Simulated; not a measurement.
Hueckel theory of the pi electrons with the omega technique, for the molecule c1ccc2occc2c1 (SMILES; centres numbered as the heavy atoms are written), step by step. Computed by a small Python program that keeps every step. Settings: charge = 0, omega = 1.0, damping = 0.3. Command: `OMP_NUM_THREADS=1 python calculate.py 23264 23265 out.jsonl` (the two numbers bound the seeds that draw the settings). One thread of a shared host (Intel(R) Xeon(R) Processor @ 2.60GHz), about 0.01 s of CPU time with the checks.

## The Hueckel matrix

Centres:
```
centre  z_r, pi electrons of the neutral centre        h
1C                                            1  0.00000
2C                                            1  0.00000
3C                                            1  0.00000
4C                                            1  0.00000
5O                                            2  2.00000
6C                                            1  0.00000
7C                                            1  0.00000
8C                                            1  0.00000
9C                                            1  0.00000
```

Bonds:
```
i  j        k
1  2        1
2  3        1
3  4        1
4  5  0.80000
5  6  0.80000
6  7        1
7  8        1
8  9        1
9  1        1
8  4        1
```

H_rr = alpha + h_r beta, H_rs = k_rs beta for bonded centres.

Hueckel matrix in units of beta (H = alpha + beta A):
```
         1C       2C       3C       4C       5O       6C       7C       8C
1C  0.00000  1.00000  0.00000  0.00000  0.00000  0.00000  0.00000  0.00000
2C  1.00000  0.00000  1.00000  0.00000  0.00000  0.00000  0.00000  0.00000
3C  0.00000  1.00000  0.00000  1.00000  0.00000  0.00000  0.00000  0.00000
4C  0.00000  0.00000  1.00000  0.00000  0.80000  0.00000  0.00000  1.00000
5O  0.00000  0.00000  0.00000  0.80000  2.00000  0.80000  0.00000  0.00000
6C  0.00000  0.00000  0.00000  0.00000  0.80000  0.00000  1.00000  0.00000
7C  0.00000  0.00000  0.00000  0.00000  0.00000  1.00000  0.00000  1.00000
8C  0.00000  0.00000  0.00000  1.00000  0.00000  0.00000  1.00000  0.00000
9C  1.00000  0.00000  0.00000  0.00000  0.00000  0.00000  0.00000  1.00000

         9C
1C  1.00000
2C  0.00000
3C  0.00000
4C  0.00000
5O  0.00000
6C  0.00000
7C  0.00000
8C  1.00000
9C  0.00000
```

## Orbitals, round 1

pi electrons, sum of z_r less the charge = 10

Diagonalise; E = alpha + x beta with beta < 0, so the largest x are filled first; degenerate levels share their electrons. P = sum n_i c_ri c_si; each orbital has its largest coefficient positive (the first on a tie).

x values: [2.72124, 1.89837, 1.35302, 0.89336, 0.62122, -0.80791, -1.08306, -1.44874, -2.14750]

occupations: [2.00000, 2.00000, 2.00000, 2.00000, 2.00000, 0.00000, 0.00000, 0.00000, 0.00000]

coefficients:
```
        MO1       MO2       MO3       MO4       MO5       MO6       MO7       MO8
1C  0.08195  -0.42225  -0.20458   0.53372   0.00829  -0.04860   0.55220   0.27488
2C  0.09525  -0.37227  -0.44701   0.11128   0.38480  -0.39814  -0.21272  -0.43958
3C  0.17725  -0.28445  -0.40024  -0.43430   0.23076   0.37027  -0.32181   0.36196
4C  0.38709  -0.16773  -0.09451  -0.49927  -0.24145   0.09900   0.56126  -0.08480
5O  0.76303   0.44850  -0.20315   0.24431  -0.17077  -0.18183  -0.18902   0.11961
6C  0.30082   0.11075   0.25881   0.16132   0.53576   0.53921   0.16720  -0.43083
7C  0.20818  -0.14855   0.51270  -0.05133   0.46944  -0.29017  -0.02987   0.52847
8C  0.26570  -0.39276   0.43488  -0.20718  -0.24414  -0.30478  -0.13485  -0.33479
9C  0.12775  -0.42932   0.17021   0.36552  -0.37965   0.43741  -0.38534   0.04135

         MO9
1C   0.32460
2C  -0.30834
3C   0.33755
4C  -0.41656
5O   0.05846
6C   0.11346
7C  -0.29043
8C   0.51023
9C  -0.38875
```

charge and bond-order matrix P:
```
          1C        2C        3C        4C        5O        6C        7C        8C
1C   1.02358   0.63806  -0.02673  -0.29318   0.08737   0.03096  -0.09721  -0.02789
2C   0.63806   1.01587   0.68430  -0.01382  -0.08400   0.19169   0.04175  -0.27975
3C  -0.02673   0.68430   1.02877   0.63054  -0.11306  -0.05640   0.00915   0.03681
4C  -0.29318  -0.01382   0.63054   0.98895   0.31718  -0.27299  -0.06135   0.58002
5O   0.08737  -0.08400  -0.11306   0.31718   1.82697   0.34910  -0.20928  -0.14139
6C   0.03096   0.19169  -0.05640  -0.27299   0.34910   0.96561   0.84418  -0.03048
7C  -0.09721   0.04175   0.00915  -0.06135  -0.20928   0.84418   1.10255   0.46530
8C  -0.02789  -0.27975   0.03681   0.58002  -0.14139  -0.03048   0.46530   1.03300
9C   0.69773  -0.01902  -0.33942   0.02910   0.04895  -0.21901  -0.03869   0.58709

          9C
1C   0.69773
2C  -0.01902
3C  -0.33942
4C   0.02910
5O   0.04895
6C  -0.21901
7C  -0.03869
8C   0.58709
9C   1.01470
```

## Omega technique, round 1

h_r = h_r(0) + omega q_r, omega = 1, with q_r = z_r - P_rr; 0.3 of the old diagonal is kept.

matrix after round 1:
```
          1C        2C        3C       4C       5O       6C        7C        8C
1C  -0.01650   1.00000   0.00000  0.00000  0.00000  0.00000   0.00000   0.00000
2C   1.00000  -0.01111   1.00000  0.00000  0.00000  0.00000   0.00000   0.00000
3C   0.00000   1.00000  -0.02014  1.00000  0.00000  0.00000   0.00000   0.00000
4C   0.00000   0.00000   1.00000  0.00773  0.80000  0.00000   0.00000   1.00000
5O   0.00000   0.00000   0.00000  0.80000  2.12112  0.80000   0.00000   0.00000
6C   0.00000   0.00000   0.00000  0.00000  0.80000  0.02407   1.00000   0.00000
7C   0.00000   0.00000   0.00000  0.00000  0.00000  1.00000  -0.07179   1.00000
8C   0.00000   0.00000   0.00000  1.00000  0.00000  0.00000   1.00000  -0.02310
9C   1.00000   0.00000   0.00000  0.00000  0.00000  0.00000   0.00000   1.00000

          9C
1C   1.00000
2C   0.00000
3C   0.00000
4C   0.00000
5O   0.00000
6C   0.00000
7C   0.00000
8C   1.00000
9C  -0.01029
```

## Orbitals, round 2

As before.

x values: [2.79310, 1.90775, 1.32995, 0.89155, 0.61124, -0.81183, -1.08565, -1.47167, -2.16443]

occupations: [2.00000, 2.00000, 2.00000, 2.00000, 2.00000, 0.00000, 0.00000, 0.00000, 0.00000]

coefficients:
```
        MO1       MO2       MO3       MO4       MO5       MO6       MO7       MO8
1C  0.06766   0.41793  -0.20944   0.53517   0.00340  -0.03251   0.55075   0.28624
2C  0.08155   0.37203  -0.45247   0.11630   0.38054  -0.40318  -0.19301  -0.44633
3C  0.16102   0.29595  -0.39735  -0.43019   0.23342   0.35535  -0.34335   0.36565
4C  0.37145   0.19852  -0.08398  -0.50850  -0.23316   0.12186   0.55885  -0.08443
5O  0.79621  -0.41217  -0.18951   0.22821  -0.16943  -0.17980  -0.17824   0.11131
6C  0.29734  -0.08859   0.27140   0.15774   0.55293   0.53731   0.15563  -0.41544
7C  0.18638   0.16287   0.50603  -0.04573   0.46021  -0.30530  -0.03011   0.53235
8C  0.23662   0.41099   0.43791  -0.20180  -0.23859  -0.31138  -0.12510  -0.32979
9C  0.10854   0.43217   0.17047   0.36966  -0.37840   0.42904  -0.39582   0.02980

         MO9
1C   0.32274
2C  -0.30474
3C   0.33345
4C  -0.41029
5O   0.05454
6C   0.11811
7C  -0.30212
8C   0.51412
9C  -0.38849
```

charge and bond-order matrix P:
```
          1C        2C        3C        4C        5O        6C        7C        8C
1C   1.01905   0.63860  -0.02327  -0.29448   0.08572   0.02511  -0.09643  -0.02551
2C   0.63860   1.01624   0.68363  -0.01143  -0.08119   0.19448   0.03327  -0.28042
3C  -0.02327   0.68363   1.02190   0.63253  -0.11239  -0.04995   0.00848   0.03369
4C  -0.29448  -0.01143   0.63253   0.99474   0.30659  -0.27813  -0.04996   0.58190
5O   0.08572  -0.08119  -0.11239   0.30659   1.84108   0.32829  -0.20607  -0.13923
6C   0.02511   0.19448  -0.04995  -0.27813   0.32829   1.00106   0.85115  -0.02191
7C  -0.09643   0.03327   0.00848  -0.04996  -0.20607   0.85115   1.06242   0.46412
8C  -0.02551  -0.28042   0.03369   0.58190  -0.13923  -0.02191   0.46412   1.02863
9C   0.69759  -0.01701  -0.33943   0.02409   0.04892  -0.22132  -0.02834   0.58727

          9C
1C   0.69759
2C  -0.01701
3C  -0.33943
4C   0.02409
5O   0.04892
6C  -0.22132
7C  -0.02834
8C   0.58727
9C   1.01488
```

## Omega technique, round 2

As before.

matrix after round 2:
```
          1C        2C        3C       4C       5O       6C        7C        8C
1C  -0.01829   1.00000   0.00000  0.00000  0.00000  0.00000   0.00000   0.00000
2C   1.00000  -0.01470   1.00000  0.00000  0.00000  0.00000   0.00000   0.00000
3C   0.00000   1.00000  -0.02137  1.00000  0.00000  0.00000   0.00000   0.00000
4C   0.00000   0.00000   1.00000  0.00600  0.80000  0.00000   0.00000   1.00000
5O   0.00000   0.00000   0.00000  0.80000  2.14758  0.80000   0.00000   0.00000
6C   0.00000   0.00000   0.00000  0.00000  0.80000  0.00648   1.00000   0.00000
7C   0.00000   0.00000   0.00000  0.00000  0.00000  1.00000  -0.06523   1.00000
8C   0.00000   0.00000   0.00000  1.00000  0.00000  0.00000   1.00000  -0.02697
9C   1.00000   0.00000   0.00000  0.00000  0.00000  0.00000   0.00000   1.00000

          9C
1C   1.00000
2C   0.00000
3C   0.00000
4C   0.00000
5O   0.00000
6C   0.00000
7C   0.00000
8C   1.00000
9C  -0.01351
```

## Convergence

Each round sets h_r = h_r(0) + omega (z_r - P_rr), keeping the share named as damping of the old diagonal; repeat until output and input diagonals agree to 1e-6.

Rounds:
```
round   sum n x  largest |h(out) - h(in)|
1      14.97443                  1.73e-01
2      15.06716                  3.78e-02
3      15.08969                  8.93e-03
4      15.09463                  2.00e-03
5      15.09585                  4.83e-04
6      15.09611                  1.25e-04
7      15.09618                  3.47e-05
8      15.09619                  1.12e-05
9      15.09620                  3.44e-06
10     15.09620                  1.08e-06
11     15.09620                  3.45e-07
```

Converged in 11 rounds.

## Energy, charges, bond orders

final x values: [2.81314, 1.91039, 1.32839, 0.89006, 0.60611, -0.81746, -1.08798, -1.47506, -2.16760]

occupations: [2.00000, 2.00000, 2.00000, 2.00000, 2.00000, 0.00000, 0.00000, 0.00000, 0.00000]

final P:
```
          1C        2C        3C        4C        5O        6C        7C        8C
1C   1.01933   0.63899  -0.02301  -0.29502   0.08486   0.02477  -0.09563  -0.02492
2C   0.63899   1.01592   0.68317  -0.01207  -0.07970   0.19461   0.03438  -0.28083
3C  -0.02301   0.68317   1.02241   0.63334  -0.11189  -0.04950   0.00760   0.03307
4C  -0.29502  -0.01207   0.63334   0.99525   0.30306  -0.27803  -0.05115   0.58249
5O   0.08486  -0.07970  -0.11189   0.30306   1.84433   0.32641  -0.20326  -0.13793
6C   0.02477   0.19461  -0.04950  -0.27803   0.32641   0.99200   0.85180  -0.02124
7C  -0.09563   0.03438   0.00760  -0.05115  -0.20326   0.85180   1.06834   0.46320
8C  -0.02492  -0.28083   0.03307   0.58249  -0.13793  -0.02124   0.46320   1.02751
9C   0.69726  -0.01741  -0.33912   0.02493   0.04806  -0.22167  -0.02984   0.58765

          9C
1C   0.69726
2C  -0.01741
3C  -0.33912
4C   0.02493
5O   0.04806
6C  -0.22167
7C  -0.02984
8C   0.58765
9C   1.01491
```

E = sum n x; q_r = z_r - P_rr; bond order p = P_rs; free valence = sqrt(3) - sum of p over the bonds of the atom.

pi energy = 10 alpha + this times beta = 15.09620

pi charges: 1C -0.01933, 2C -0.01592, 3C -0.02241, 4C 0.00475, 5O 0.15567, 6C 0.00800, 7C -0.06834, 8C -0.02751, 9C -0.01491

Bond orders and lengths from R = 1.517 - 0.180 p (angstrom, C-C alone):
```
bond        p        R
1-2   0.63899  1.40198
2-3   0.68317  1.39403
3-4   0.63334  1.40300
4-5   0.30306        -
5-6   0.32641        -
6-7   0.85180  1.36368
7-8   0.46320  1.43362
8-9   0.58765  1.41122
9-1   0.69726  1.39149
8-4   0.58249  1.41215
```

free valence of the carbons: 1C 0.39580, 2C 0.40989, 3C 0.41554, 4C 0.21316, 6C 0.55384, 7C 0.41704, 8C 0.09871, 9C 0.44714

gap between the highest filled and the next level = 1.42357 |beta|
